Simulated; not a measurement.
Inside a calculation. Model: competing polymorphs of an oxide film: bulk, surface, grain-boundary, dopant and field terms. Computed by a small Python program that keeps every step. Command: `OMP_NUM_THREADS=1 python calculate.py 3014973 3014974 out.jsonl polymorph walk`. One thread of a shared host (Intel(R) Xeon(R) Processor @ 2.30GHz), about 0.01 s of CPU time with the checks. Intermediate numbers are printed to about 6 digits and carried at full precision; extremes and crossings named in words are read from the listed rows.

Phases: monoclinic m (reference), polar orthorhombic o, tetragonal t. Free energies per formula unit (f.u.); 1 J/m^2 x angstrom^3/nm = 6.241509 meV.

Inputs (values chosen for the exercise, of the order of those of hafnia and zirconia):

| quantity | value | unit |
|---|---|---|
| energy of the polar phase o over m | 47.1 | meV/f.u. |
| energy of the tetragonal phase t over m | 94.7 | meV/f.u. |
| entropy of o over m | 0.0058 | meV/(f.u. K) |
| entropy of t over m | 0.046 | meV/(f.u. K) |
| surface energy of m | 3.57 | J/m^2 |
| surface energy of o | 3.05 | J/m^2 |
| surface energy of t | 2.77 | J/m^2 |
| grain-boundary energy over surface energy | 0.76 | - |
| volume per formula unit Omega | 34.2 | angstrom^3 |
| film thickness h | 16 | nm |
| grain radius R | 4.8 | nm |
| temperature T | 700 | K |
| dopant content x | 2.4 | % |
| shift of o per % of dopant | -3.1 | meV/f.u. |
| shift of t per % of dopant | -13 | meV/f.u. |
| polarisation of o | 46 | microcoulomb/cm^2 |
| field E | 3.7 | MV/cm |
| width sigma of ln R | 0.27 | - |
| interlayer thickness (SiO2) | 1 | nm |

Geometry: columnar grains in a film.

permittivities of m, o, t: 18  24  45

## Bulk terms

Bulk term b = H - T S + (shift) x, zero for m. The undoped bulk turns from m to t at T = H_t/S_t.

b (meV/f.u.): m 0.0, o 35.6, t 31.3

bulk m-t temperature = 2058.70 K

## Free energies of the grain

Area per volume: A = 2/h + f_b/R (two free faces; the side wall 2/R is shared by two grains and carries f_b gamma); G = b + gamma Omega A.

area per volume A = 0.283333 1/nm

G less G(m) (meV/f.u.): m 0.0000, o 4.1503, t -17.0842

G(o) - G(m) = 4.15028 meV/f.u.

G(t) - G(o) = -21.2345 meV/f.u.

The lowest phase is t, by 17.1 meV/f.u. over m, whereas the bulk terms alone favour m. Caution: this is an equilibrium ranking; real films often keep the phase that nucleates first on cooling from t.

## Crossing points

With G = b + gamma Omega A (b the bulk free energy per formula unit, A the area per volume), two phases i, j cross at A_ij = (b_j - b_i)/(Omega (gamma_i - gamma_j)); o has a window only if A_mo < A_ot.

A_mo = 0.320724 1/nm

A_ot = -0.0719440 1/nm

A_mt = 0.183290 1/nm

o has no window: the sequence goes from m to t at A = 0.183 1/nm.

## Phase shares in a spread of grain sizes

Grain radii are log-normal by volume with median R and width sigma; the share with A above A* is that with radius below R*, R* = f_b/(A* - 2/h) (all grains if A* <= 2/h), share = (1/2) erfc[-ln(R*/R)/(sqrt 2 sigma)]. Effective permittivity of a layer of thickness h built of such grains, taken in parallel: sum of share x eps; EOT = interlayer + 3.9 h/eps.

volume shares: m 0.000107, o 0.000000, t 0.999893

share of o = 0

effective permittivity = 44.9971

equivalent oxide thickness = 2.38676 nm

One phase holds nearly all the volume.

## A field

The polar phase gains -P E Omega (1 microcoulomb/cm^2 x MV/cm x angstrom^3 = 0.006241509 meV); the dielectric term -(1/2) eps_0 (eps - 1) E^2 Omega is left out. Where t lies below o, o is reached at E_up = [G(o) - G(t)]/(P Omega), else 0.

gain P E Omega = 36.3308 meV/f.u.

G(t) - G(o) in the field = 15.0964 meV/f.u.

crossing field E_up = 2.16256 MV/cm

The field switches t to o, which returns to t when it is removed: antiferroelectric-like double loops.

## Thickness series

Bulk term b = H - T S + (shift) x, zero for m. The median radius is held at R.

Against thickness:

| h (nm) | A at R (1/nm) | share m | share o | share t | eps | EOT (nm) |
|---|---|---|---|---|---|---|
| 3 | 0.825000 | 0.000000 | 0 | 1.00000 | 45.0000 | 1.26000 |
| 4 | 0.658333 | 0.000000 | 0 | 1.00000 | 45.0000 | 1.34667 |
| 6 | 0.491667 | 0.000000 | 0 | 1.00000 | 45.0000 | 1.52000 |
| 8 | 0.408333 | 0.000000 | 0 | 1.00000 | 45.0000 | 1.69333 |
| 11 | 0.340152 | 0.000000 | 0 | 1.00000 | 45.0000 | 1.95333 |
| 15 | 0.291667 | 0.000010 | 0 | 0.99999 | 44.9997 | 2.30001 |
| 22 | 0.249242 | 0.022995 | 0 | 0.97701 | 44.3791 | 2.93334 |
| 35 | 0.215476 | 0.199983 | 0 | 0.80002 | 39.6005 | 4.44693 |

From 3 to 35 nm the share of t goes from 1.00 to 0.80 and that of m from 0.00 to 0.20; o stays under 2 %. A at the median radius runs from 0.825 down to 0.215 1/nm, against the crossings A_mo = 0.321, A_ot = -0.072 and A_mt = 0.183; the majority phase is t in the thinnest film and t in the thickest.

## Dopant series

The formulas are those given above.

Against dopant content:

| x (%) | A_mo (1/nm) | A_ot (1/nm) | share m | share o | share t |
|---|---|---|---|---|---|
| 0.0 | 0.387751 | 0.32559 | 0.940124 | 0 | 0.05988 |
| 1.0 | 0.359823 | 0.15995 | 0.559529 | 0 | 0.44047 |
| 2.0 | 0.331895 | -0.00569 | 0.016001 | 0 | 0.98400 |
| 3.0 | 0.303967 | -0.17133 | 0.000000 | 0 | 1.00000 |
| 4.0 | 0.276039 | -0.33697 | 0.000000 | 0 | 1.00000 |
| 5.0 | 0.248110 | -0.50260 | 0.000000 | 0 | 1.00000 |
| 6.5 | 0.206218 | -0.75106 | 0.000000 | 0 | 1.00000 |
| 8.0 | 0.164326 | -0.99952 | 0.000000 | 0 | 1.00000 |
| 10.0 | 0.108469 | -1.33080 | 0.000000 | 0 | 1.00000 |

The dopant lowers t by 13 and o by 3.1 meV per %, so A_ot falls faster than A_mo. The share of o stays under 2 % at every content listed. t holds the majority from x = 2 % on.

Checks made by the program: equal free energies at A_mt (relative difference below 1e-10).
